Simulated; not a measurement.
Schottky barriers and band offsets from neutrality levels, step by step. Values are carried at full precision from step to step, so a last printed digit may differ when a step is redone from the rounded ones.

Pinning factor S = 1/(1 + 0.1 (eps - 1)^2); depth of the neutrality level below vacuum PhiN = chi + Eg - EN. Barrier for electrons phi_n = S (WM - PhiN) + (PhiN - chi), for holes phi_p = Eg - phi_n; effective work function PhiN + S (WM - PhiN).

Constants: e^2/(4 pi eps0) = 14.39964547 eV angstrom.

Inputs chosen for the exercise: Eg1 = 1.12 eV (gap of material 1, near Si); chi1 = 4.17 eV (its electron affinity); eps1 = 11.71 (its optical dielectric constant); EN1 = 0.29 eV (its neutrality level above the valence top); WM = 5.17 eV (work function of a metal); Eg2 = 8.94 eV (gap of material 2, near SiO2); chi2 = 0.92 eV (its electron affinity); eps2 = 2.2 (its optical dielectric constant); EN2 = 4.39 eV (its neutrality level above the valence top); dl = 1.5 angstrom (width of the interface dipole layer); ei = 1.5 (its dielectric constant).

## Barrier of a metal contact

Compare with the Schottky-Mott value WM - chi (S = 1) and full pinning (S = 0).

S = 0.0802
PhiN = 5.000 eV
phi_n = 0.844 eV
phi_p = 0.276 eV
phi_n for S = 1 and S = 0 (eV): 1.000  0.830

The barrier lies 8 % of the way from the pinned to the Schottky-Mott value.

## Band offsets of two materials

Offset of the conduction edges, dEc = Ec(2) - Ec(1) = (chi1 - PhiN1) - (chi2 - PhiN2) + S (PhiN1 - PhiN2), PhiN = chi + Eg - EN, S = 1/(1 + 0.1 (eps - 1)^2) of the material with the wider gap; dEv = Ev(1) - Ev(2) = Eg2 - Eg1 - dEc.

Compare with the affinity rule (S = 1) and aligned neutrality levels (S = 0).

PhiN1, PhiN2 (eV): 5.000  5.470

S = 0.8741
dEc = 3.309 eV
dEv = 4.511 eV
dEc for S = 1 and S = 0 (eV): 3.250  3.720

As a gate insulator on material 1, material 2 should offer 1 eV at each edge; it does at both (smaller barrier 3.31 eV, for electrons).

## The density of gap states that S implies

S and PhiN are those of material 1, from the metal contact. In the picture of a dipole layer, S = 1/(1 + 4 pi (e^2/4 pi eps0) D dl/ei) with D states per area and energy. The charge in the gap states is D (WM - PhiN) S electrons missing per area, and the dipole step is (1 - S)(WM - PhiN). 1 angstrom^-2 = 1e16 cm^-2.

D = 6.339e+14 1/(cm^2 eV)
electrons missing from the gap states (negative: in excess) = 8.64e+12 cm^-2
dipole step = 0.156 eV

A surface holds about 1e15 atoms per cm^2, so 0.9 % of an electron per atom makes this step.

## Checks

- Offset for S = 1 against the difference of the affinities (eV): both 3.250.

A small program: `OMP_NUM_THREADS=1 python calculate.py 1880095 1880096 out.jsonl`; about 0.01 s, one thread, shared Intel(R) Xeon(R) Processor @ 2.30GHz.

Run time: the run behind this took under 0.01 s (wall time) on one thread of Intel Xeon at 2.3 GHz. The host was shared with other jobs, which can slow a run.
